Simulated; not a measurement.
Hydrogen passivation and dissociation of interface defects with a spread of activation energies. Inputs raised by 2 %, one at a time. Computed by a small Python program. Command: `OMP_NUM_THREADS=1 python calculate.py 3026384 3026385 out.jsonl passivation sens`. One thread of a shared host (Intel(R) Xeon(R) Processor @ 2.30GHz), about 0.02 s of CPU time with the checks.

Active defects P react as P + H2 -> HP + H and HP -> P + H; released atomic hydrogen is removed. All defects start active. Activation energies are normally distributed, independently for the two reactions.

Inputs (values chosen for the exercise, close to those used for dangling bonds at Si/SiO2):
```
quantity                        value    unit
defect density N_0            2.9e+12   cm^-2
mean passivation energy E_f       1.6      eV
spread s_f                       0.13      eV
prefactor k_f0                2.1e-08  cm^3/s
mean dissociation energy E_d     2.85      eV
spread s_d                       0.12      eV
prefactor k_d0                4.9e+12     1/s
dissolved hydrogen [H2]       9.2e+17   cm^-3
anneal temperature T              800       K
anneal time t                      42       s
```

Ambient: hydrogen.

Constants: k_B = 8.617333262e-05 eV/K.

Method. a = k_f0 [H2] exp(-E_f/k_B T), b = k_d0 exp(-E_d/k_B T); the active share of one kind of site is b/(a + b) + (a/(a + b)) exp(-(a + b) t). Full average: z from -5 to 5 in steps of 0.125 with normalised weights exp(-z^2/2), energy = mean + spread x z, over both energies.

Runs:
```
input moved                         from         to  active share  active share, single energy  dissociation rate b (1/s)  passivation rate a (1/s)
base run                               -          -      0.013960                   3.3848e-06                 5.4449e-06                    1.6086
spread s_f (eV)                     0.13     0.1326      0.015257                   3.3848e-06                 5.4449e-06                    1.6086
spread s_d (eV)                     0.12     0.1224      0.013963                   3.3848e-06                 5.4449e-06                    1.6086
dissolved hydrogen [H2] (cm^-3)  9.2e+17  9.384e+17      0.013626                   3.3184e-06                 5.4449e-06                    1.6408
anneal temperature T (K)             800        816      0.007060                   4.8299e-06                 1.2247e-05                    2.5356
anneal time t (s)                     42      42.84      0.013627                   3.3848e-06                 5.4449e-06                    1.6086
prefactor k_d0 (1/s)             4.9e+12  4.998e+12      0.013961                   3.4525e-06                 5.5538e-06                    1.6086
prefactor k_f0 (cm^3/s)          2.1e-08  2.142e-08      0.013626                   3.3184e-06                 5.4449e-06                    1.6408
```

Exponents ln(y'/y) / ln(x'/x):
```
input                    active share  active share, single energy  dissociation rate b  passivation rate a
spread s_f                      4.485                        0.000                0.000               0.000
spread s_d                      0.011                        0.000                0.000               0.000
dissolved hydrogen [H2]        -1.224                       -1.000                0.000               1.000
anneal temperature T          -34.427                       17.954               40.934              22.981
anneal time t                  -1.220                        0.000                0.000               0.000
prefactor k_d0                  0.004                        1.000                1.000               0.000
prefactor k_f0                 -1.224                       -1.000                0.000               1.000
```

Among the inputs moved here: active share answers most in size to anneal temperature T (exponent -34.427), next to spread s_f (+4.485). Active share, single energy answers most in size to anneal temperature T (exponent +17.954), next to dissolved hydrogen [H2] (-1.000); its exponent is below 0.0005 for spread s_f, spread s_d, anneal time t. Dissociation rate b answers most in size to anneal temperature T (exponent +40.934), next to prefactor k_d0 (+1.000); its exponent is below 0.0005 for spread s_f, spread s_d, dissolved hydrogen [H2], anneal time t, prefactor k_f0. Passivation rate a answers most in size to anneal temperature T (exponent +22.981), next to dissolved hydrogen [H2] (+1.000); its exponent is below 0.0005 for spread s_f, spread s_d, anneal time t, prefactor k_d0. Its exponent +1.000 in dissolved hydrogen [H2]: first order in [H2].
